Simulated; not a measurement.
Worked calculation: liquidus of a compound AB in a simple-solution melt, liquid-phase epitaxy and vapour pressures. Computed by a small Python program that keeps every step. Command: `OMP_NUM_THREADS=1 python calculate.py 3007885 3007886 out.jsonl liq35 walk`. One thread of a shared host (Intel(R) Xeon(R) Processor @ 2.30GHz), about 0.03 s of CPU time with the checks. Intermediate numbers are printed to about 7 digits and carried at full precision; extremes and crossings named in words are read from the listed rows.

x is the atom fraction of B in the melt. The melt is a simple solution: R T ln gamma_B = W (1 - x)^2, R T ln gamma_A = W x^2, W = a + b T. The solid AB is stoichiometric.

Inputs (values chosen for the exercise, modelled on GaAs for the melt):
```
quantity                                   value       unit
melting point T_F                           1511          K
entropy of fusion S_F                       70.2  J/(mol K)
interaction a                               20.6     kJ/mol
interaction slope b                        -40.5  J/(mol K)
saturation temperature T                    1147          K
step dT                                      2.4          K
cooling rate c                               1.2      K/min
growth time t                                5.8        min
diffusivity in the melt D                4.9e-05     cm^2/s
molar volume of the melt V_L                12.2   cm^3/mol
lattice constant a0                        5.653   angstrom
melt depth w                                 6.5         mm
heat of evaporation of A                     245     kJ/mol
entropy of evaporation of A                  108  J/(mol K)
heat of evaporation of B as (1/2) B2        87.2     kJ/mol
entropy of evaporation of B as (1/2) B2     69.8  J/(mol K)
```

Growth programme: ramp cooling.

Constants: R = 8.314462618 J/(mol K); N_A = 6.02214076e+23 1/mol; k_B = 8.617333262e-05 eV/K.

## Solubility on the A-rich side

Liquidus (Vieland): f(x) = R T ln[4 x (1 - x)] + 2 W (1/2 - x)^2 + S_F (T_F - T) = 0. Newton steps with f' = (1 - 2x)[R T/(x (1 - x)) - 2 W], from the dilute estimate x = (1/4) exp[-(S_F (T_F - T) + W/2)/(R T)]; stop below 1e-13; f under 1e-6 shown as 0.

W = -25.8535 kJ/mol

Newton steps:
```
step           x      f (J/mol)  f' (J/mol)
1     0.06652089   2.554317e+03    177975.3
2     0.05216881  -2.719107e+02    219054.8
3     0.05341010  -2.745342e+00    214664.8
4     0.05342289  -2.826799e-04    214620.6
5     0.05342289              0    214620.6
```

solubility x = 0.05342289

The dilute estimate is 1.245 of the root. An ideal melt (W = 0) would dissolve x = 0.0175; the B-rich branch lies at 1 - x.

## Slope of the liquidus

dx/dT = -(df/dT)/f', df/dT = R ln[4 x (1 - x)] + 2 b (1/2 - x)^2 - S_F, f' = (1 - 2x)[R T/(x (1 - x)) - 2 W]. Concentrations: C_L = x N_A/V_L in the melt, C_S = 4/a0^3 in the solid; m = dT/dC_L.

dx/dT = 4.642680e-04 1/K

C_L = 2.637051e+21 1/cm^3

C_S = 2.214232e+22 1/cm^3

slope m = 4.363552e-20 K cm^3

apparent heat of solution k_B T^2 d ln x/dT = 0.9852380 eV

## Layer thickness

Semi-infinite melt (Hsieh): step d = 2 dT sqrt(D t/pi)/(C_S m); ramp d = (4/3) c sqrt(D/pi) t^(3/2)/(C_S m); supercooling is their sum. A melt of depth w can give at most w (undercooling)/(C_S m).

thickness d = 7.076158 micrometre

largest thickness from this melt = 46.82302 micrometre

sqrt(D t)/w = 0.2008974

The layer uses 15 % of what the melt could give.

## Three programmes

The formulas are those given above.

Thickness (micrometre):
```
t (min)      step          ramp  supercooling  sqrt(D t) (mm)
0.2      0.679660  4.531067e-02       0.72497        0.242487
0.5      1.074637  1.791062e-01       1.25374        0.383406
1.0      1.519766  5.065887e-01       2.02635        0.542218
2.0      2.149274  1.432849e+00       3.58212        0.766812
5.0      3.398301  5.663834e+00       9.06213        1.212436
10.0     4.805923  1.601974e+01      20.82567        1.714643
20.0     6.796601  4.531067e+01      52.10728        2.424871
```

Step cooling goes as t^(1/2), ramp cooling as t^(3/2); they are equal at t = 3 dT/(2 c) = 3.00 min. The local exponent of their sum runs from 0.60 to 1.32. Rows with sqrt(D t) above about half the depth of 6.5 mm are overestimates. In the late ramp rows the undercooling is so large that the liquidus slope is not constant.

## Vapour pressures and congruent evaporation

Over the A-rich liquidus: p_A = gamma_A (1 - x) exp(S_A/R - H_A/(R T)), p_B2 = [gamma_B x exp(S_B/R - H_B/(R T))]^2, in bar. Free evaporation is congruent while the A flux over this liquidus is at least the B flux; with A and B2 taken as equal in mass for the estimate, T_c solves p_A = 2 p_B2.

log10 p_A = -5.543111

log10 p_B2 = -5.304625

congruent temperature T_c = 1053.859 K

T is above T_c: in vacuum B leaves faster and droplets of A form unless a B flux is supplied.

## The liquidus

The formulas are those given above.

Solubility; ideal: W = 0; dilute: (1/4) exp[-(S_F (T_F - T) + W/2)/(R T)]:
```
T (K)             x         ideal        dilute  W (kJ/mol)
756    1.207696e-04  5.445199e-05  1.208015e-04    -10.0180
876    1.518681e-03  5.497526e-04  1.525797e-03    -14.8780
997    1.021288e-02  3.228031e-03  1.060814e-02    -19.7785
1118   4.101792e-02  1.302197e-02  4.847224e-02    -24.6790
1239   1.066253e-01  4.083840e-02  1.646134e-01    -29.5795
1360   2.079530e-01  1.100100e-01  4.497336e-01    -34.4800
1451   3.186498e-01  2.285694e-01  8.575563e-01    -38.1655
1496   4.101898e-01  3.575460e-01  1.146238e+00    -39.9880
```

x over the ideal value is 2.22 in the first row and 1.15 in the last, and lies between 1.15 and 3.16: W > 0 lowers the solubility and W < 0 raises it, by about exp(-W/(2 R T)) when dilute. The dilute form is within 5 % in 3 of the eight rows. Near T_F the liquidus closes as a parabola about x = 1/2.

Checks made by the program: x against bracketed root finding (relative difference below 1e-10).
